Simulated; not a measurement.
Worked calculation: silicon, its oxide and volatile SiO: active and passive oxidation, oxide removal in vacuum and hydrogen. Computed by a small Python program that keeps every step. Command: `OMP_NUM_THREADS=1 python calculate.py 3016759 3016760 out.jsonl sioeq walk`. One thread of a shared host (Intel(R) Xeon(R) Processor @ 2.30GHz), about 0.01 s of CPU time with the checks. Intermediate numbers are printed to about 5 digits and carried at full precision; extremes and crossings named in words are read from the listed rows.

Ideal gases, pure solids, standard pressure 1e5 Pa; N_Si = 49.9 atoms/nm^3, N_ox = 22.1 SiO2/nm^3, masses SiO 44.085 u and O2 31.998 u.

Inputs (values chosen for the exercise, modelled on the Si-O-H system): dH of Si + SiO2 -> 2 SiO(g) = 694.2 kJ/mol; dS of Si + SiO2 -> 2 SiO(g) = 335 J/(mol K); dH of Si + 2 H2O -> SiO2 + 2 H2 = -410.2 kJ/mol; dS of Si + 2 H2O -> SiO2 + 2 H2 = -66 J/(mol K); temperature T = 1040 K; total pressure p = 10000 Pa; oxidant fraction y = 32 ppm; gas diffusivity of the oxidant at 273 K and 1e5 Pa = 0.78 cm^2/s; diffusivity ratio D(SiO)/D(oxidant) = 0.71; boundary layer delta = 1.1 cm; oxide thickness d = 1.9 nm; evaporation coefficient alpha of SiO = 0.0026.

Ambient: H2O in hydrogen.

Constants: R = 8.314462618 J/(mol K); u = 1.6605390666e-27 kg; k_B = 1.380649e-23 J/K; e = 1.602176634e-19 C; N_A = 6.02214076e+23 1/mol.

## SiO pressure over Si and SiO2

At the Si/SiO2 contact p_eq(SiO) = 1e5 Pa x exp[-(dH - T dS)/(2 R T)]. Free evaporation: flux = alpha p_eq/sqrt(2 pi M k_B T); two SiO remove one SiO2, so the oxide thins at flux/(2 N_ox).

p_eq(SiO) = 2.0709e-04 Pa

evaporation flux = 0.0066255 1/(nm^2 s)

thinning rate = 1.4990e-04 nm/s

time to remove the oxide in vacuum = 12675 s

p_eq rises a decade for each 60 K. Caution: real oxides go by voids that nucleate and spread, which takes longer than uniform thinning.

## Active or passive

At the Si/SiO2 contact p_eq(SiO) = 1e5 Pa x exp[-(dH - T dS)/(2 R T)]. Wagner's model: across one boundary layer the oxidant flows in and SiO out, Si + H2O -> SiO + H2, so p_SiO(surface) = p_ox/ratio of diffusivities. Oxide forms when this reaches p_eq: p_c = [D(SiO)/D(ox)] p_eq. D = D0 (T/273)^1.75 (1e5/p); etch rate when active = D p_ox/(delta k_B T N_Si). The oxidant pressure at the surface is taken as zero. p_ox = y p.

oxidant pressure p_ox = 0.32 Pa

critical pressure p_c = 1.4703e-04 Pa

p_ox/p_c = 2176.4

etch rate at min(p_ox, p_c) = 0.0090694 nm/min

temperature above which the surface stays bare = 1286.3 K

Passive: oxide covers the surface; the rate given is the largest active one, reached just below p_c.

## Can hydrogen reduce the oxide directly?

Si + 2 H2O = SiO2 + 2 H2 is in equilibrium at p(H2O)/p(H2) = exp[(dH - T dS)/(2 R T)].

equilibrium water fraction = 0.0026463 ppm

p_c over the pressure for direct reduction = 5.5563

Direct reduction needs under 0.0026 ppm of water, whereas the SiO route tolerates 0.015 ppm: a hydrogen bake cleans through SiO, helped by low total pressure.

## Removing the oxide in this ambient

The net loss of SiO is the evaporation flux alpha p_eq/sqrt(2 pi M k_B T) in series with diffusion, D(SiO) p_eq/(delta k_B T) with D(SiO) = ratio x D0 (T/273)^1.75 (1e5/p), less the oxidant supply, p_ox/p_c times that diffusion flux; time = 2 N_ox d/flux; none if the net flux is not positive (shown as 0).

net flux of SiO = 0 1/(nm^2 s)

bake time = 0 s

The oxide cannot be removed at this T.

## The boundary against temperature

The formulas are those given above.

Boundary:
```
T (K)  p_eq(SiO) (Pa)    p_c (Pa)  p_c/p (ppm)  largest etch rate, at p_ox = p_c (nm/min)  state at p_ox
973        1.3054e-05  9.2683e-06   9.2683e-04                                 5.4384e-04        passive
1048       2.8134e-04  1.9975e-04   1.9975e-02                                 1.2392e-02        passive
1123       4.0236e-03  2.8568e-03   2.8568e-01                                 1.8666e-01        passive
1198       4.1241e-02  2.9281e-02   2.9281e+00                                 2.0083e+00        passive
1273       3.2133e-01  2.2815e-01   2.2815e+01                                 1.6376e+01        passive
1348       1.9923e+00  1.4146e+00   1.4146e+02                                 1.0599e+02         active
1423       1.0192e+01  7.2360e+00   7.2360e+02                                 5.6466e+02         active
1498       4.4273e+01  3.1433e+01   3.1433e+03                                 2.5492e+03         active
```

From 973 to 1498 K the tolerated oxidant rises by 6.5 decades, with the slope dH/2 = 3.60 eV. The given ambient is active in 3 of the eight rows. At 973 K a bare surface needs under 9.3e-6 Pa of oxidant, which is why cool epitaxy needs ultraclean gas, low pressure or high vacuum.

Checks made by the program: van 't Hoff slope (relative difference below 1e-10).
